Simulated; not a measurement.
Carrier lifetime from Shockley-Read-Hall, radiative, Auger and surface recombination. Changing the thickness W. Computed by a small Python program. Command: `OMP_NUM_THREADS=1 python calculate.py 3020282 3020283 out.jsonl lifetime sweep`. One thread of a shared host (Intel(R) Xeon(R) Processor @ 2.30GHz), about 0.02 s of CPU time with the checks.

Energies are counted from the top of the valence band. Boltzmann statistics, full ionisation, and equal excess densities of electrons and holes.

Inputs (values chosen for the exercise, with bands modelled on InP): gap E_g = 1.37 eV; electron mass m_e = 0.0812 m_0; valleys M_c = 1; hole mass m_h = 0.591 m_0; temperature T = 300 K; doping N = 4.1e+14 cm^-3; trap level E_t = 0.147 eV; trap density N_t = 6.8e+12 cm^-3; electron cross-section sigma_n = 2.6e-17 cm^2; hole cross-section sigma_p = 4.4e-15 cm^2; radiative coefficient B = 3.4e-10 cm^3/s; Auger coefficient C_n = 1.3e-30 cm^6/s; Auger coefficient C_p = 1.3e-31 cm^6/s; excess density dn = 1.5e+16 cm^-3; generation rate G = 1.8e+19 cm^-3 s^-1; diffusion coefficient D = 2.9 cm^2/s; surface velocity S = 140 cm/s.

Doping: n-type. Surface term: two equal surfaces.

Constants: m_0 = 9.1093837015e-31 kg; k_B = 1.380649e-23 J/K; h = 6.62607015e-34 J s; k_B = 8.617333262e-05 eV/K.

Method:
- N_c = 2 M_c (2 pi m_e k_B T/h^2)^(3/2) and N_v = 2 (2 pi m_h k_B T/h^2)^(3/2), masses in units of m_0.
- n_i = sqrt(N_c N_v) exp(-E_g/2 k_B T); majority density N/2 + sqrt(N^2/4 + n_i^2), minority density n_i^2 over it.
- v = sqrt(3 k_B T/m) with m_e or m_h; tau_n0 = 1/(sigma_n v_n N_t), tau_p0 = 1/(sigma_p v_p N_t); n1 = N_c exp(-(E_g - E_t)/k_B T), p1 = N_v exp(-E_t/k_B T).
- The slowest diffusion mode has x tan x = S W/(2 D) with 0 < x < pi/2 (bisection), and tau_s = W^2/(4 x^2 D). The common approximation is W/(2 S) + W^2/(pi^2 D).
- With n = n_0 + dn, p = p_0 + dn and U/dn = 1/tau: (n p - n_i^2)/dn = n_0 + p_0 + dn = s; 1/tau_SRH = s/[tau_p0 (n + n1) + tau_n0 (p + p1)]; 1/tau_rad = B s; 1/tau_Aug = (C_n n + C_p p) s; the rates add, with 1/tau_s.
- Radiative efficiency = tau_eff/tau_rad; effective diffusion length = sqrt(D tau_eff).
- dn solves dn/tau_eff(dn) = G (60 bisections in ln dn between 1e-2 and 1e22 cm^-3); the splitting of the quasi-Fermi levels is k_B T ln(n p/n_i^2).

One run for each value:
```
thickness W (micrometre)   tau_s (s)  effective lifetime at dn (s)  quasi-Fermi splitting under G (eV)
1                         3.5743e-07                    1.2438e-07                             0.80958
3                         1.0740e-06                    1.6200e-07                             0.83621
7                         2.5141e-06                    1.7732e-07                             0.85459
20                        7.2582e-06                    1.8589e-07                             0.87194
50                        1.8581e-05                    1.8884e-07                             0.88078
100                       3.8632e-05                    1.8984e-07                             0.88435
400                       1.9121e-04                    1.9058e-07                             0.88723
1000                      6.7250e-04                    1.9072e-07                             0.88778
```

Over the rows, tau_s (s) rises from 3.57e-7 to 6.72e-4 (exponent d ln y / d ln x 1.0 between the first rows and 1.4 between the last); effective lifetime at dn (s) rises from 1.24e-7 to 1.91e-7 (exponent d ln y / d ln x 0.24 between the first rows and 7.8e-4 between the last); quasi-Fermi splitting under G (eV) rises from 0.810 to 0.888 (exponent d ln y / d ln x 0.029 between the first rows and 6.7e-4 between the last).

Caution (all rows): beyond low injection D should be the ambipolar coefficient.

Extremes, crossings and ranges named in words are read from the listed rows.
